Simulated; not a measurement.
Changing the layers in the well N: surface segregation during layer-by-layer epitaxy: two-layer exchange kinetics and the shape of quantum wells and delta layers. Computed by a small Python program. Command: `OMP_NUM_THREADS=1 python calculate.py 3004076 3004077 out.jsonl mbeseg sweep`. One thread of a shared host (Intel(R) Xeon(R) Processor @ 2.30GHz), about 0.01 s of CPU time with the checks.

Atoms A and B exchange only between the growing layer and the one below it. B is supplied for N layers, then pure A follows.

Inputs (values chosen for the exercise, close to those used for indium in GaAs): barrier E1 for B to move up = 1.83 eV; segregation energy E_s = 0.19 eV; attempt frequency nu = 1 THz; growth rate G = 0.23 layers/s; share x0 of B in the flux during the well = 0.36; layer thickness = 2.83 angstrom; temperature T = 440 C.

Constants: k_B = 8.617333262e-05 eV/K.

Method:
- p1 = nu exp(-E1/(k_B T)) (B up, A down), p2 = nu exp(-(E1 + E_s)/(k_B T)) (B down); time per layer tau = 1/G; K = p1/p2.
- Temperatures in kelvin are T(C) + 273.15.
- Dilute equilibrium share passed up per layer R_eq = K/(1 + K).
- Each layer is deposited complete with B share x_dep and then exchanges for the time tau = 1/G with the layer below, whose share is b (total c = s + b fixed): ds/dt = p1 b (1 - s) - p2 s (1 - b), s(0) = x_dep. With the roots s1 < s2 of the right side, (s - s1)/(s - s2) = [(s(0) - s1)/(s(0) - s2)] exp(-(p1 - p2)(s2 - s1) tau). The lower layer is then buried with c - s, and s becomes the b of the next layer.
- In the dilute tail each layer passes up the share R = R_eq (1 - exp(-(p1 + p2) tau)); decay length = -layer thickness/ln R.
- Index 0 is the last layer of pure A below the well. Share of B outside the intended layers 1..N = 1 - (sum over 1..N)/(N x0).

One run for each value:
```
layers in the well N  peak share (largest buried share)  share of B outside the well
1                                               0.22148                      0.38477
2                                               0.28238                      0.23719
3                                               0.33739                      0.16524
4                                               0.35463                      0.12519
6                                               0.35970                      0.08370
8                                               0.35998                      0.06279
12                                              0.36000                      0.04186
16                                              0.36000                      0.03139
24                                              0.36000                      0.02093
```

Describe and explain the trends.

Over the rows, peak share (largest buried share) rises from 0.221 to 0.360; share of B outside the well falls from 0.385 to 0.0209 (exponent d ln y / d ln x -0.70 between the first rows and -1.00 between the last). In the dilute limit the share approaches x0 roughly as 1 - R^n.

Caution (all rows): two-layer exchange with complete layers is a simplification that can understate segregation at low temperature; desorption, step-edge exchange and surfactants are left out.

Extremes, crossings and ranges named in words are read from the listed rows.
